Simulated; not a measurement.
# Image-sensor pixel with a pinned photodiode, signal and noise: what changes with what

A buried n layer between a heavily doped p+ surface layer and a p layer is emptied into a floating diffusion, read through a source follower with correlated double sampling (reset noise cancelled). One-dimensional abrupt junctions; no blooming, lag or crosstalk.

Parameters, values chosen for the exercise; material values close to those of silicon: temperature T = 313 K; band gap Eg = 1.11 eV; relative permittivity of the semiconductor eps_r = 11.7; conduction-band density of states at T Nc = 2.97e19 cm^-3; valence-band density of states at T Nv = 2.83e19 cm^-3; photodiode area A = 16 um^2; doping of the buried n layer Nn = 4e16 cm^-3; thickness of that layer a = 470 nm; doping of the p layer below Np = 1.2e16 cm^-3; built-in voltage Vb = 0.8 V; floating-diffusion capacitance Cf = 0.56 fF; usable swing of the floating diffusion dV = 0.9 V; source-follower gain As = 0.87; read noise at the output vn = 150 uV; absorption coefficient (light near 550 nm) al = 0.634 1/um; optical loss before the silicon Rf = 0.1; dead layer x1 = 0.09 um; depth of collection x2 = 4 um; generation lifetime tg = 0.0034 s; depleted depth Wd = 1.9 um; diffusion dark flux per ni^2 Jd = 3.8e6 x 1e-20 cm^4/s; gain non-uniformity pr = 0.4 %; exposure ti = 1 ms; photons on the photodiode per exposure Ph = 1600.

Constants: q = 1.602176634e-19 C, kB = 1.380649e-23 J/K, Vt = kB T/q, eps0 = 8.8541878128e-14 F/cm where lengths are in cm. Results are converted to the units shown.

Each table varies one quantity; the others keep the values above.

## Effect of the thickness of that layer

With k = 1 + Nn/Np, the two depletion regions meet at depth x = a sqrt(k)/(1 + sqrt(k)) from the p+ side; pinning voltage Vp = q Nn x^2/(2 eps0 eps_r) - Vb. Electrons in the diode at zero bias: Nn A [a - x0 (1 + 1/sqrt(k))], x0 = sqrt(2 eps0 eps_r Vb/(q Nn)). Floating-diffusion limit Cf dV/q; full well FW is the smaller of the two; conversion gain CG = q As/Cf; read noise in electrons vn/CG. QE = (1 - Rf)[exp(-al x1) - exp(-al x2)]. ni = sqrt(Nc Nv) exp(-Eg/(2 Vt)), Eg in volts; dark rates ni Wd A/tg (generation) and Jd ni^2 A (diffusion). Signal S = QE Ph; variance = S + dark rate x ti + (vn/CG)^2 + (pr S)^2; SNR = 20 log10(S/noise); dynamic range 20 log10(FW/noise at S = 0).

The same in every row: FW (electrons) = 3145.7; read noise (electrons) = 0.60263; QE = 0.77882; dark rate (electrons/s) = 306.99; SNR (dB) = 30.868; dynamic range (dB) = 71.693.

Results:

| a (nm) | Vp (V) |
|---|---|
| 350 | 0.92899 |
| 400 | 1.4583 |
| 500 | 2.7286 |
| 560 | 3.6262 |
| 630 | 4.8019 |
| 700 | 6.1160 |

Estimate the missing row, a = 440 nm.

Computed row:

| a (nm) | Vp (V) |
|---|---|
| 440 | 1.9325 |

With this row back in the table: As a goes from 350 to 700 nm, the SNR stays at 30.9 dB and the dynamic range stays at 71.7 dB. Vp rises from 0.929 to 6.12 V and FW stays at 3150 electrons. For a = 500, 560, 630, 700 Vp passes 2 V, too high to empty the diode fully into a floating diffusion at usual supplies.

## Effect of the absorption coefficient

Same model as above.

The same in every row: Vp (V) = 2.318; FW (electrons) = 3146; read noise (electrons) = 0.6026; dark rate (electrons/s) = 307.0; dynamic range (dB) = 71.69.

Effect of the absorption coefficient:

| al (1/um) | QE | SNR (dB) |
|---|---|---|
| 0.01 | 0.03448 | 17.36 |
| 0.027 | 0.08995 | 21.55 |
| 0.074 | 0.2246 | 25.52 |
| 0.2 | 0.4795 | 28.79 |
| 0.55 | 0.7568 | 30.75 |
| 1.5 | 0.7841 | 30.90 |
| 4.1 | 0.6223 | 29.91 |
| 11 | 0.3344 | 27.24 |
| 30 | 0.06048 | 19.82 |

Read the table: what changes, and by how much?

As al goes from 0.01 to 30 1/um, the SNR goes from 17.4 through a maximum of 30.9 (at al = 1.5 1/um among the rows listed) to 19.8 dB and the dynamic range stays at 71.7 dB. QE goes from 0.0345 through a maximum of 0.784 (at al = 1.5 1/um among the rows listed) to 0.0605: weakly absorbed light passes through, strongly absorbed light dies in the dead layer. In every row Vp passes 2 V, too high to empty the diode fully into a floating diffusion at usual supplies.

A small program, about 0.01 s, one thread, Intel Xeon 2.30GHz (shared host): `OMP_NUM_THREADS=1 python calculate.py 2630033 2630034 out.jsonl`
